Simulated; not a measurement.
Inside a calculation: finite square well with mass mismatch (envelope functions). Values are carried at full precision from step to step, so a last printed digit may differ when a step is redone from the rounded ones.

A square well of width L and depth V0, mass mw inside and mb outside, energies from the bottom of the well, c = hbar^2/2m0. k = sqrt(mw E/c), kappa = sqrt(mb (V0 - E)/c). psi and psi'/m are continuous at the walls (BenDaniel-Duke), so level n solves k L + 2 atan[(k/mw)/(kappa/mb)] = n pi.

Constants: hbar^2/2m0 = 3.80998211 eV angstrom^2.

Inputs chosen for the exercise (near those of a GaAs well in AlAs, Gamma valley only: the X edge of AlAs, about 0.2 eV up, is left out; the results hold for these values, not for the real material):

| symbol | value | unit | meaning |
|---|---|---|---|
| L | 70 | angstrom | well width |
| V0 | 0.97 | eV | barrier height |
| mw | 0.068 | m0 | mass in the well |
| mb | 0.143 | m0 | mass in the barrier |
| alpha_w | 0.57 | 1/eV | non-parabolicity in the well |
| alpha_b | 0.21 | 1/eV | non-parabolicity in the barrier |

## How many levels are bound

At E = V0 the arctangent equals pi/2, so level n is bound if k0 L > (n - 1) pi with k0 = sqrt(mw V0/c). Compare with the infinitely deep well, E1(hard) = c (pi/L)^2/mw.

k0 = 0.13158 1/angstrom
k0 L/pi = 2.9318
number of bound levels = 3
E1(hard) = 0.1129 eV

The count does not depend on mb. One more level binds at L = 71.6 angstrom.

## The lowest level by bisection

f(E) = k L + 2 atan[(k/mw)/(kappa/mb)] - pi rises with E. Twelve halvings of [0, V0]: keep the half in which f changes sign.

Bisection:

| step | low (eV) | high (eV) | midpoint (eV) | k | kappa | f |
|---|---|---|---|---|---|---|
| 1 | 0.00000 | 0.97000 | 0.48500 | 0.09304 | 0.13492 | 5.3053 |
| 2 | 0.00000 | 0.48500 | 0.24250 | 0.06579 | 0.16524 | 2.8577 |
| 3 | 0.00000 | 0.24250 | 0.12125 | 0.04652 | 0.17848 | 1.1175 |
| 4 | 0.00000 | 0.12125 | 0.06062 | 0.03289 | 0.18475 | -0.1225 |
| 5 | 0.06062 | 0.12125 | 0.09094 | 0.04029 | 0.18164 | 0.5513 |
| 6 | 0.06062 | 0.09094 | 0.07578 | 0.03678 | 0.18320 | 0.2317 |
| 7 | 0.06062 | 0.07578 | 0.06820 | 0.03489 | 0.18398 | 0.0596 |
| 8 | 0.06062 | 0.06820 | 0.06441 | 0.03391 | 0.18436 | -0.0301 |
| 9 | 0.06441 | 0.06820 | 0.06631 | 0.03440 | 0.18417 | 0.0151 |
| 10 | 0.06441 | 0.06631 | 0.06536 | 0.03415 | 0.18427 | -0.0074 |
| 11 | 0.06536 | 0.06631 | 0.06583 | 0.03428 | 0.18422 | 0.0039 |
| 12 | 0.06536 | 0.06583 | 0.06560 | 0.03422 | 0.18424 | -0.0018 |

After twelve halvings the bracket is V0/4096 = 0.237 meV wide.

## Bound levels

Solve the condition for each n (six at most). With A = cos(kL/2) for even and sin(kL/2) for odd levels, the probability in the barriers is Pb = (A^2/kappa)/(A^2/kappa + L/2 +/- sin(kL)/(2k)), + for even.

Levels:

| n | parity | E (eV) | k (1/angstrom) | kappa (1/angstrom) | Pb |
|---|---|---|---|---|---|
| 1 | even | 0.0657 | 0.03424 | 0.18423 | 0.0158 |
| 2 | odd | 0.2663 | 0.06895 | 0.16251 | 0.0607 |
| 3 | even | 0.6041 | 0.10383 | 0.11719 | 0.1452 |

The lowest level lies at 58 % of the infinite-well value and decays into the barrier over 1/kappa = 5.4 angstrom. Above about 0.5 eV (from level 3 on) a parabolic band is a rough model.

## Mass in the plane and density of states

To first order in the in-plane energy, 1/m_par = (1 - Pb)/mw + Pb/mb for each subband. Each adds a step D = m_par/(2 pi c) to the density of states per area (spin included, one valley); 1/angstrom^2 = 1e16/cm^2.

Subbands:

| n | m_par (m0) | D (1e13/(eV cm^2)) |
|---|---|---|
| 1 | 0.0686 | 2.864 |
| 2 | 0.0702 | 2.934 |
| 3 | 0.0736 | 3.075 |

## Levels with energy-dependent masses

Non-parabolic bands: mw is replaced by mw (1 + alpha_w E) and mb by mb (1 - alpha_b (V0 - E)), in k, kappa and the matching condition alike.

Solve the same condition with the energy-dependent masses, and list the shift from the parabolic levels that exist in both.

Levels:

| n | E (eV) | mass inside | mass outside | shift (meV) |
|---|---|---|---|---|
| 1 | 0.0672 | 0.0706 | 0.1159 | 1.5 |
| 2 | 0.2511 | 0.0777 | 0.1214 | -15.2 |
| 3 | 0.5122 | 0.0879 | 0.1293 | -91.9 |
| 4 | 0.8072 | 0.0993 | 0.1381 | - |

Level 1 moves by +1.5 meV and level 3 by -91.9 meV. The lighter mass deep in the barrier hardens the wall for low levels; the heavier mass in the well wins higher up. The heavier mass inside raises k at E = V0, which binds further levels (1 of them among the six at most that are listed).

## Checks

- Lowest level by finite differences (200 cells across the well) against the matching condition, eV: both 0.0657.

A small program: `OMP_NUM_THREADS=1 python calculate.py 1251061 1251062 out.jsonl`; about 0.01 s, one thread, shared Intel(R) Xeon(R) Processor @ 2.30GHz.
